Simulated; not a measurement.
Ellingham lines: oxide stability, oxygen pressures, gas ratios and reactions at interfaces: one step, computed by a small program. Command: `OMP_NUM_THREADS=1 python calculate.py 3003637 3003638 out.jsonl elling walk`. One thread of a shared host (Intel(R) Xeon(R) Processor @ 2.30GHz), about 0.01 s of CPU time with the checks.

dG = dH - T dS with constant dH and dS, pure solids at unit activity unless said otherwise, pressures in bar. The gas reaction is 2 CO + O2 -> 2 CO2. Melting, changes of phase, lower oxides and carbides, which would bend or add lines, are left out.

Task: Temperature at which the supplied gas reduces oxide 1; reduction by carbon. With r* the gas ratio in equilibrium with oxide 1 (a higher ratio reduces it), r* = ratio at T_r = (dH_gas - dH_1)/(dS_gas - dS_1 + 2 R ln ratio), given only if between 300 and 2500 K. Carbon reduces oxide 1 at 1 bar of CO above T_C = (dH_C - dH_1)/(dS_C - dS_1); log10 p(CO) at T = (dG_1 - dG_C)/(2 R T ln 10).

Inputs (values chosen for the exercise, modelled on Cr2O3 (oxide 1) and SiO2 (oxide 2)):

| quantity | value | unit |
|---|---|---|
| dH of oxide 1 | -747.6 | kJ/mol O2 |
| dS of oxide 1 | -174 | J/(mol K) |
| dH of the gas reaction | -565 | kJ/mol O2 |
| dS of the gas reaction | -174 | J/(mol K) |
| temperature T | 1250 | K |
| gas ratio supplied, reducing over oxidising | 27 | - |
| dH of 2 C + O2 -> 2 CO | -223 | kJ/mol O2 |
| dS of 2 C + O2 -> 2 CO | 175 | J/(mol K) |

Reactions per mole of O2: 4/3 Cr + O2 -> oxide 1; Si + O2 -> oxide 2. Gas buffer: CO/CO2.

dG of oxide 1 = -530.1 kJ/mol O2

Constants: R = 8.314462618 J/(mol K).

Give: T_r; T_C; log10 p(CO).

Result:

T_r: none between 300 and 2500 K

T_C = 1503.2 K

log10 p(CO) = -1.8459

The CO line falls with T because the reaction makes gas, while oxide lines rise, so they cross. Pumping CO down to 1e-6 bar lowers T_C to 906 K.
